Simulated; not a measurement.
Inside a calculation. Model: diffusion-limited precipitation (Ham) of oxygen in silicon, with curvature and internal gettering. Computed by a small Python program that keeps every step. Command: `OMP_NUM_THREADS=1 python calculate.py 3002612 3002613 out.jsonl oxyprecip walk`. One thread of a shared host (Intel(R) Xeon(R) Processor @ 2.30GHz), about 0.02 s of CPU time with the checks. Intermediate numbers are printed to about 7 digits and carried at full precision; extremes and crossings named in words are read from the listed rows.

N equal spheres grow from a supersaturated solution; each draws the steady flux of an isolated sphere, and the matrix concentration C falls as they grow.

Inputs (values chosen for the exercise, modelled on interstitial oxygen and iron in Czochralski silicon): oxygen concentration C0 = 1e+18 1/cm^3; solubility prefactor = 8.1e+22 1/cm^3; solubility energy = 1.51 eV; diffusion prefactor = 0.14 cm^2/s; diffusion energy = 2.54 eV; oxygen density in the precipitate C_p = 4.6e+22 1/cm^3; interface energy gamma = 0.47 J/m^2; precipitate density N = 2.2e+10 1/cm^3; starting radius r0 = 5 nm; temperature T = 875 C; time t = 1.7 h; metal diffusion prefactor = 0.00096 cm^2/s; metal diffusion energy = 0.673 eV; gettering temperature T_g = 500 C.

Constants: k_B = 8.617333262e-05 eV/K; k_B = 1.380649e-23 J/K.

## Solubility, diffusivity and critical radius

C* and D are prefactor x exp(-energy/(k_B T)); S = C0/C*; capillary length l = 2 gamma/(C_p k_B T); critical radius r_c = l/ln S (strain ignored). Temperatures in kelvin are T(C) + 273.15.

solubility C* = 1.907105e+16 1/cm^3

diffusivity D = 9.927870e-13 cm^2/s

supersaturation S = 52.43551

capillary length l = 1.289104 nm

critical radius r_c = 0.3255656 nm

r0 is 15.36 times r_c, so the particles grow. Caution: a critical radius of a few angstrom is a cluster of a few atoms, where a continuum interface energy is only a guide.

## Ham scales

Final radius without curvature: r_f = (r0^3 + 3 (C0 - C*)/(4 pi N C_p))^(1/3); time constant tau = 1/(4 pi N D r_f). Early law: r^2 = r0^2 + 2 D t (C0 - C*)/C_p.

final radius r_f = 61.40461 nm

time constant tau = 164.8192 h

radius from the early law = 7.135333 nm

## Growth for the time t

dr/dt = D (C - C* exp(l/r))/(C_p r), C = C0 - (4 pi/3) N C_p (r^3 - r0^3), integrated adaptively (tolerance 1e-10); oxygen precipitated = C0 - C, its share of the excess = (C0 - C)/(C0 - C*).

radius r = 7.126077 nm

oxygen precipitated = 1.004101e+15 1/cm^3

share of the excess precipitated = 0.001023623

t/tau = 0.0103: depletion is not yet felt.

## Full kinetics against the limiting laws

Share precipitated = (4 pi/3) N C_p (r^3 - r0^3)/(C0 - C*). Early law as above; Avrami form 1 - exp(-(2t/(3 tau))^(3/2)), which has the early slope for r0 = 0; late law 1 - share proportional to exp(-t/tau). Early-law shares above 1 are formal, as that law ignores depletion.

Course of precipitation:
```
t/tau     t (h)    r (nm)  share, full  share, early law  share, Avrami
0.03     4.9446   9.99832    0.0037791      3.805281e-03   2.824431e-03
0.10    16.4819  16.54023    0.0190148      1.929993e-02   1.706596e-02
0.20    32.9638  22.71517    0.0501098      5.181052e-02   4.752027e-02
0.40    65.9277  31.19767    0.1306792      1.422978e-01   1.286452e-01
0.70   115.3735  39.69967    0.2698509      3.249878e-01   2.729747e-01
1.00   164.8192  45.53504    0.4074679      5.517868e-01   4.197702e-01
1.50   247.2288  51.85890    0.6021603      1.009155e+00   6.321206e-01
2.00   329.6385  55.62739    0.7433308      1.550146e+00   7.855333e-01
3.00   494.4577  59.27622    0.8995234      2.841204e+00   9.408943e-01
4.00   659.2769  60.61620    0.9619532      4.369188e+00   9.871530e-01
```

The share grows as t^1.40 between the second and third rows (3/2 for negligible r0). The early law is within 10 % in 4 of the 10 rows. Between the last rows 1 - share decays at a rate 0.97/tau (1/tau in the late limit without curvature). The Avrami form gives 0.632 against 0.602 at 1.5 tau and 0.987 against 0.962 at 4 tau; its exponent keeps growing as t^(3/2), and it leaves out the curvature that keeps some oxygen in solution.

## Gettering of a fast metal

The precipitates act as perfect sinks: tau_g = 1/(4 pi N r D_m) with r after the time t, D_m = prefactor x exp(-energy/(k_B T_g)); mean spacing N^(-1/3).

metal diffusivity D_m = 3.938409e-08 cm^2/s

gettering time tau_g = 128.8832 s

mean spacing = 3.568829 um

Caution: one size class, no nucleation, no strain and no self-interstitials: real distributions coarsen, and the sinks work only while the metal is supersaturated.

Checks made by the program: integration without curvature against Ham's closed form (relative difference 2e-10).
